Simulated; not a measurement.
Changing the temperature T: MOS capacitor with interface traps: C-V stretch-out, conductance peak and subthreshold swing. Computed by a small Python program. Command: `OMP_NUM_THREADS=1 python calculate.py 3026261 3026262 out.jsonl mostraps sweep`. One thread of a shared host (Intel(R) Xeon(R) Processor @ 2.30GHz), about 0.01 s of CPU time with the checks.

Energies at the interface are counted from the valence band. psi > 0 means bending towards depletion, so the surface potential is -psi. Boltzmann statistics, full ionisation, no quantum confinement. Traps are neutral when filled up to E_n, with a sharp (zero-temperature) occupation.

Inputs (values chosen for the exercise, modelled on GaN, with an insulator like HfO2):
```
quantity                               value         unit
gap E_g                                 3.36           eV
electron mass m_e                      0.195          m_0
valleys M_c                                1            -
hole mass m_h                           1.36          m_0
dielectric constant eps_s               9.67            -
doping N                             6.8e+15        cm^-3
insulator constant eps_ox               20.3            -
insulator thickness t_ox                  47           nm
work-function difference phi_ms         0.52            V
fixed charge N_f                    -8.7e+11        cm^-2
trap density D_0                     6.4e+10  cm^-2 eV^-1
neutrality level E_n                    2.06           eV
capture cross-section sigma            2e-16         cm^2
band bending towards depletion psi      0.29            V
```

Substrate: n-type. Trap spectrum: flat.

Constants: m_0 = 9.1093837015e-31 kg; k_B = 1.380649e-23 J/K; h = 6.62607015e-34 J s; k_B = 8.617333262e-05 eV/K; eps_0 = 8.8541878128e-12 F/m; e = 1.602176634e-19 C.

Method:
- N_c = 2 M_c (2 pi m_e k_B T/h^2)^(3/2) and N_v = 2 (2 pi m_h k_B T/h^2)^(3/2), masses in units of m_0.
- n_i = sqrt(N_c N_v) exp(-E_g/2 k_B T); E_F = E_g - k_B T ln(N_c/N); phi_B = (k_B T/e) ln(N/n_i); L_D = sqrt(eps_s eps_0 k_B T/(e^2 N)); C_ox = eps_ox eps_0/t_ox.
- With u = psi/k_B T and r = (n_i/N)^2: F = sqrt(exp(-u) + u - 1 + r (exp(u) - u - 1)); Q_s = +sign(u) sqrt(2) eps_s eps_0 (k_B T/e) F/L_D; C_s = (eps_s eps_0/(sqrt(2) L_D)) |1 - exp(-u) + r (exp(u) - 1)|/F; at high frequency, below strong inversion, the terms in r are dropped.
- D(E) = D_0.
- E_F at the interface is E_s = E_F - psi; Q_it = -e int from E_n to E_s of D(E) dE; C_it = e D(E_s) (per volt); V_G = phi_ms - psi - (Q_s + Q_it + e N_f)/C_ox.
- C_LF = [1/C_ox + 1/(C_s + C_it)]^-1; C_HF = [1/C_ox + 1/C_s(HF)]^-1; high-low estimate D = [(1/C_LF - 1/C_ox)^-1 - (1/C_HF - 1/C_ox)^-1]/e; stretch-out |dV_G/d psi| = 1 + (C_s + C_it)/C_ox; swing factor at this bending (the subthreshold swing when psi lies between phi_B and 2 phi_B) S = ln(10) (k_B T/e)(1 + (C_s(HF) + C_it)/C_ox).
- v = sqrt(3 k_B T/m) with the majority mass; surface density n_s = N exp(-psi/k_B T); tau = 1/(sigma v n_s); for a continuum of levels G_p/omega = C_it ln(1 + omega^2 tau^2)/(2 omega tau), which peaks at omega tau = 1.98, the frequency 1.98/(2 pi tau); potential fluctuations are left out.

One run for each value:
```
temperature T (K)  peak frequency (Hz)  swing factor S (mV/decade)  C_HF (microF/cm^2)
160                          6.072e-03                        36.0             0.03711
210                          1.041e+00                        47.3             0.03737
250                          1.475e+01                        56.3             0.03759
300                          1.523e+02                        67.7             0.03786
340                          6.067e+02                        76.7             0.03808
390                          2.311e+03                        88.1             0.03836
430                          5.416e+03                        97.2             0.03859
480                          1.293e+04                       108.6             0.03887
```

Over the rows, peak frequency (Hz) rises from 0.00607 to 12900 (exponent d ln y / d ln x 19 between the first rows and 7.9 between the last); swing factor S (mV/decade) rises from 36.0 to 109 (exponent d ln y / d ln x about 1.0 throughout); C_HF (microF/cm^2) rises from 0.0371 to 0.0389 (exponent d ln y / d ln x 0.026 between the first rows and 0.066 between the last). The exponent of swing factor S stays between 1.00 and 1.01, near 1: the thermal factor k_B T ln 10. The peak frequency is activated through n_s = N exp(-psi/k_B T) at fixed bending.

Caution (all rows): traps deeper than about 24 k_B T and minority carriers reach equilibrium slowly or not at all, so the charges here are limits for very slow sweeps.

Extremes, crossings and ranges named in words are read from the listed rows.
